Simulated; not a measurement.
Worked calculation: silicon, its oxide and volatile SiO: active and passive oxidation, oxide removal in vacuum and hydrogen. Computed by a small Python program that keeps every step. Command: `OMP_NUM_THREADS=1 python calculate.py 3015637 3015638 out.jsonl sioeq walk`. One thread of a shared host (Intel(R) Xeon(R) Processor @ 2.30GHz), about 0.01 s of CPU time with the checks. Intermediate numbers are printed to about 6 digits and carried at full precision; extremes and crossings named in words are read from the listed rows.

Ideal gases, pure solids, standard pressure 1e5 Pa; N_Si = 49.9 atoms/nm^3, N_ox = 22.1 SiO2/nm^3, masses SiO 44.085 u and O2 31.998 u.

Inputs (values chosen for the exercise, modelled on the Si-O-H system):
```
quantity,value,unit
dH of Si + SiO2 -> 2 SiO(g),690.3,kJ/mol
dS of Si + SiO2 -> 2 SiO(g),341,J/(mol K)
temperature T,1310,K
total pressure p,100000,Pa
oxidant fraction y,0.019,ppm
gas diffusivity of the oxidant at 273 K and 1e5 Pa,0.16,cm^2/s
diffusivity ratio D(SiO)/D(oxidant),0.6,-
boundary layer delta,0.59,cm
oxide thickness d,2,nm
evaporation coefficient alpha of SiO,0.021,-
```

Ambient: O2 in an inert gas.

Constants: R = 8.314462618 J/(mol K); u = 1.6605390666e-27 kg; k_B = 1.380649e-23 J/K; e = 1.602176634e-19 C; N_A = 6.02214076e+23 1/mol.

## SiO pressure over Si and SiO2

At the Si/SiO2 contact p_eq(SiO) = 1e5 Pa x exp[-(dH - T dS)/(2 R T)]. Free evaporation: flux = alpha p_eq/sqrt(2 pi M k_B T); two SiO remove one SiO2, so the oxide thins at flux/(2 N_ox).

p_eq(SiO) = 1.39210 Pa

evaporation flux = 320.517 1/(nm^2 s)

thinning rate = 7.25151 nm/s

time to remove the oxide in vacuum = 0.275804 s

p_eq rises a decade for each 95 K. Caution: real oxides go by voids that nucleate and spread, which takes longer than uniform thinning.

## Active or passive

At the Si/SiO2 contact p_eq(SiO) = 1e5 Pa x exp[-(dH - T dS)/(2 R T)]. Wagner's model: across one boundary layer the oxidant flows in and SiO out, 2 Si + O2 -> 2 SiO, so p_SiO(surface) = 2 p_ox/ratio of diffusivities. Oxide forms when this reaches p_eq: p_c = (1/2) [D(SiO)/D(ox)] p_eq. D = D0 (T/273)^1.75 (1e5/p); etch rate when active = 2 D p_ox/(delta k_B T N_Si). The oxidant pressure at the surface is taken as zero. p_ox = y p.

oxidant pressure p_ox = 0.0019 Pa

critical pressure p_c = 0.417629 Pa

p_ox/p_c = 0.00454950

etch rate at min(p_ox, p_c) = 0.0106583 nm/min

temperature above which the surface stays bare = 1119.49 K

Active: the surface is free of oxide and is etched in step with the oxidant pressure.

## Removing the oxide in this ambient

The net loss of SiO is the evaporation flux alpha p_eq/sqrt(2 pi M k_B T) in series with diffusion, D(SiO) p_eq/(delta k_B T) with D(SiO) = ratio x D0 (T/273)^1.75 (1e5/p), less the oxidant supply, p_ox/p_c times that diffusion flux; time = 2 N_ox d/flux; none if the net flux is not positive (shown as 0).

net flux of SiO = 1.92774 1/(nm^2 s)

bake time = 45.8567 s

The bake takes 170 times as long as in vacuum.

## The boundary against temperature

The formulas are those given above.

Boundary:
```
T (K),p_eq(SiO) (Pa),p_c (Pa),p_c/p (ppm),"largest etch rate, at p_ox = p_c (nm/min)",state at p_ox
973,2.38299e-05,7.14898e-06,7.14898e-05,3.20856e-05,passive
1048,5.04810e-04,1.51443e-04,1.51443e-03,7.18623e-04,passive
1123,7.11242e-03,2.13373e-03,2.13373e-02,1.06636e-02,active
1198,7.19542e-02,2.15863e-02,2.15863e-01,1.13240e-01,active
1273,5.54203e-01,1.66261e-01,1.66261e+00,9.12835e-01,active
1348,3.40113e+00,1.02034e+00,1.02034e+01,5.84780e+00,active
1423,1.72392e+01,5.17177e+00,5.17177e+01,3.08691e+01,active
1498,7.42728e+01,2.22818e+01,2.22818e+02,1.38218e+02,active
```

From 973 to 1498 K the tolerated oxidant rises by 6.5 decades, with the slope dH/2 = 3.58 eV. The given ambient is active in 6 of the eight rows. At 973 K a bare surface needs under 7.1e-6 Pa of oxidant, which is why cool epitaxy needs ultraclean gas, low pressure or high vacuum.

Checks made by the program: van 't Hoff slope (relative difference below 1e-10).
